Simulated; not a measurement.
Diffusion-limited precipitation (Ham) of oxygen in silicon, with curvature and internal gettering: one step, computed by a small program. Command: `OMP_NUM_THREADS=1 python calculate.py 3004081 3004082 out.jsonl oxyprecip walk`. One thread of a shared host (Intel(R) Xeon(R) Processor @ 2.30GHz), about 0.02 s of CPU time with the checks.

N equal spheres grow from a supersaturated solution; each draws the steady flux of an isolated sphere, and the matrix concentration C falls as they grow.

Question. Growth for the time t. dr/dt = D (C - C* exp(l/r))/(C_p r), C = C0 - (4 pi/3) N C_p (r^3 - r0^3), integrated adaptively (tolerance 1e-10); oxygen precipitated = C0 - C, its share of the excess = (C0 - C)/(C0 - C*).

Inputs (values chosen for the exercise, modelled on interstitial oxygen and iron in Czochralski silicon):

| quantity | value | unit |
|---|---|---|
| oxygen concentration C0 | 7.1e+17 | 1/cm^3 |
| oxygen density in the precipitate C_p | 4.6e+22 | 1/cm^3 |
| precipitate density N | 9.9e+10 | 1/cm^3 |
| starting radius r0 | 2.9 | nm |
| temperature T | 800 | C |
| time t | 1.2 | h |

solubility C* = 6.254635e+15 1/cm^3

diffusivity D = 1.164022e-13 cm^2/s

supersaturation S = 113.5158

capillary length l = 1.173785 nm

Give: radius r; oxygen precipitated; share of the excess precipitated.

Answer.

radius r = 3.153 nm

oxygen precipitated = 1.327e+14 1/cm^3

share of the excess precipitated = 1.886e-04
